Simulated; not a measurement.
Kronig-Penney superlattice by transfer matrices: sweeps and comparisons. A value that a table varies takes the place of the one given here.

Wells (width a, potential 0, mass mw) alternate with barriers (width b, height V0, mass mb); period d = a + b; c = hbar^2/2m0. The vector (psi, psi'/m) is continuous, and a layer of thickness t carries it by M = [[cos kt, (m/k) sin kt], [-(k/m) sin kt, cos kt]] with k = sqrt(m (E - V)/c); for E < V, k = i kappa gives [[cosh, (m/kappa) sinh], [(kappa/m) sinh, cosh]] of kappa t. A Bloch state obeys cos(q d) = tr(Mb Mw)/2.

Constants: hbar^2/2m0 = 3.80998211 eV angstrom^2.

Inputs chosen for the exercise (near those of a GaAs superlattice with barriers of AlAs, Gamma valley only: the X edge of AlAs, about 0.2 eV up, is left out; not measured data):
```
symbol  value                         unit      meaning
a       51                            angstrom  well width
V0      0.971                         eV        barrier height
mw      0.0668                        m0        mass in the wells
mb      0.147                         m0        mass in the barriers
bs      (5, 7.5, 10, 13, 16, 20, 25)  angstrom  barrier widths
b       10                            angstrom  barrier width
```

## Barrier width

First miniband against b. m_z = -2 c f'/d^2 with f = tr M/2 at the bottom of the band. E1 is the level of the single well, kappa1 its decay constant in the barrier.

First miniband:
```
b (angstrom)  bottom (eV)  top (eV)  W (meV)   ln W  m_z (m0)
5.0                0.0624    0.1508    88.41  4.482    0.0873
7.5                0.0778    0.1339    56.06  4.026     0.109
10.0               0.0877    0.1232    35.50  3.570     0.144
13.0               0.0949    0.1154    20.51  3.021     0.208
16.0               0.0991    0.1110    11.85  2.473     0.311
20.0               0.1022    0.1079    5.705  1.741     0.553
25.0               0.1038    0.1061    2.287  0.827      1.18
```

E1 = 0.1050 eV
kappa1 = 0.1828 1/angstrom

W falls from 88.4 to 2.29 meV, and both edges close in on E1. The slope of ln W is -0.1822 per angstrom over the first two rows and -0.1828 over the last two, against -kappa1 = -0.1828: the width follows one power of the tunnelling amplitude once the wells couple weakly. m_z grows by a factor 13.5. Layers under about 10 angstrom are at the limit of envelope theory.

## From one barrier to a miniband

Transmission through N barriers separated by wells, between leads of the well material: T = 4/[(M11 + M22)^2 + (u M12 - M21/u)^2] with u = k/mw and M the product over all layers; twelve evenly spaced energies around the first miniband.

Transmission:
```
E (eV)    tr M/2 of a period   N = 1    N = 2     N = 4     N = 8
0.071687               2.232  0.0489  0.00257  8.03e-06  7.87e-11
0.078142               1.707  0.0527  0.00475  5.12e-05  6.17e-09
0.084596               1.219  0.0564  0.00995  0.000646  3.52e-06
0.091051               0.767  0.0600   0.0264     0.178    0.0579
0.097506               0.350  0.0635    0.122    0.0573     0.433
0.103961              -0.035  0.0670    0.936     0.787     0.485
0.110416              -0.388  0.0704    0.112    0.0604     0.964
0.116870              -0.712  0.0737   0.0378     0.982     0.931
0.123325              -1.007  0.0770   0.0201   0.00484  0.000977
0.129780              -1.275  0.0802   0.0132  0.000660  1.97e-06
0.136235              -1.518  0.0833  0.00977  0.000190  7.58e-08
0.142689              -1.735  0.0864  0.00779  7.77e-05  7.94e-09
```

5 of the energies lie in the miniband (|tr M/2| <= 1); there T for N = 8 runs between 0.0579 and 0.964. In the gaps it falls with N: at E = 0.1427 eV from 7.77e-05 (N = 4) to 7.94e-09 (N = 8), a slope of ln T of -2.30 a period, against -2 arccosh|tr M/2| = -2.30.

## What each parameter does

Bottom and width of the first miniband, the gap above it, and m_z = -2 c f'/d^2 with f = tr M/2. Each row changes one parameter from the base and keeps the others.

Results:
```
case             bottom (eV)  width (meV)  gap (meV)  m_z (m0)
base                  0.0877         35.5      252.2    0.1436
a = 56 angstrom       0.0774         29.2      221.9    0.1475
b = 8 angstrom        0.0802         51.2      226.8    0.1152
V0 = 1.117 eV         0.0941         30.9      271.5    0.1599
mw = 0.0601 m0        0.0909         39.3      268.2    0.1305
mb = 0.169 m0         0.0861         30.9      256.0    0.1613
```

The largest shifts from the base row, up to three for each result and ties (the steps differ in size, so this ranks the rows, not the parameters). bottom (eV): a -0.0102, b -0.0075, V0 +0.0064. width (meV): b +15.7, a -6.3, mb -4.6, V0 -4.6. gap (meV): a -30.2, b -25.3, V0 +19.3. m_z (m0): b -0.0284, mb +0.0177, V0 +0.0164.

Computed by a small Python program: `OMP_NUM_THREADS=1 python calculate.py 1280691 1280692 out.jsonl` (the numbers bound the seed that draws the inputs); one thread of a shared host (Intel(R) Xeon(R) Processor @ 2.30GHz), about 0.04 s for the whole set of steps.
